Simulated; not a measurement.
# Changing the band gap at 300 K, E_g

Model: band-to-band tunnelling and avalanche in a reverse-biased abrupt junction. Computed by a small Python program. Command: `OMP_NUM_THREADS=1 python calculate.py 3027283 3027284 out.jsonl zener sweep`. One thread of a shared host (Intel(R) Xeon(R) Processor @ 2.30GHz), about 0.03 s of CPU time with the checks.

Direct Kane tunnelling in the local field (for indirect gaps the mass is an effective fit) and one ionisation coefficient for both carriers. N is the doping of the light side, or N_A N_D/(N_A + N_D) for the symmetric junction; the built-in voltage is taken as E_g/e.

Inputs (values chosen for the exercise, modelled on GaAs):
```
quantity,value,unit
"gap narrowing with temperature, -dE_g/dT",0.45,meV/K
reduced tunnelling mass m_r,0.061,m_0
permittivity eps,12.9,-
ionisation prefactor a,3.1e+06,1/cm
"ionisation field at 300 K, b",1.99e+06,V/cm
relative rise of b with temperature,4,1e-4/K
effective doping N,1.2e+18,1/cm^3
reverse bias V_R,1,V
"current density that defines tunnel breakdown, J_0",0.1,A/cm^2
temperature T,250,K
```

Junction: symmetric.

Constants: eps_0 = 8.8541878128e-12 F/m; e = 1.602176634e-19 C; m_0 = 9.1093837015e-31 kg; hbar = 1.054571817e-34 J s.

Method:
- E_g(T) = E_g - (T - 300 K)(-dE_g/dT); b(T) = b [1 + (rise)(T - 300 K)]; w = sqrt(2 eps eps_0 (V_R + E_g/e)/(e N)); F_m = 2 (V_R + E_g/e)/w; the field falls linearly from F_m to 0 on both sides.
- Kane: G(F) = A F^2 exp(-B/F), A = e^2 sqrt(m_r)/(18 pi hbar^2 sqrt(E_g)), B = pi sqrt(m_r) E_g^(3/2)/(2 e hbar), SI units; J = e int G dx x V_R/(V_R + E_g/e), the last factor making J vanish at zero bias; int G dx = (w/F_m) int_0^F_m G dF by 64 Gauss-Legendre points.
- Avalanche: I = (w/F_m) int_0^F_m a exp(-b/F) dF by 64 Gauss-Legendre points, M = 1/(1 - I), breakdown at I = 1.
- V_Z solves J = J_0 and V_A solves I = 1; the lower one is the breakdown voltage; temperature coefficients by a central difference of +/- 10 K.

One run for each value:
```
"band gap at 300 K, E_g (eV)",tunnel current density (A/cm^2),B (MV/cm),tunnel breakdown V_Z (V)
0.73,2.8205e+01,9.174,0.257
0.92,4.0383e-01,12.860,0.772
1.10,6.7307e-03,16.714,1.526
1.30,6.7066e-05,21.375,2.700
1.50,6.3772e-07,26.402,4.267
1.70,5.8532e-09,31.772,6.265
1.90,5.2273e-11,37.463,8.734
2.00,4.8987e-12,40.424,10.157
```

What does the table show, and why?

Over the rows, tunnel current density (A/cm^2) falls from 28.2 to 4.90e-12 (exponent d ln y / d ln x -18 between the first rows and -46 between the last); B (MV/cm) rises from 9.17 to 40.4 (exponent d ln y / d ln x about 1.5 throughout); tunnel breakdown V_Z (V) rises from 0.257 to 10.2 (exponent d ln y / d ln x 4.8 between the first rows and 2.9 between the last). B grows as E_g^(3/2) at fixed mass, which is why narrow-gap channels leak by tunnelling.

Caution (all rows): V_A is below about 5 E_g/e, where the local law understates it, since it ignores the distance a carrier needs to reach the ionisation energy. Caution (rows 1.10, 1.30, 1.50, 1.70, 1.90, 2.00): V_R is below E_g/e, so the field drops by more than a quarter along the tunnelling path and the local Kane formula overestimates the current.
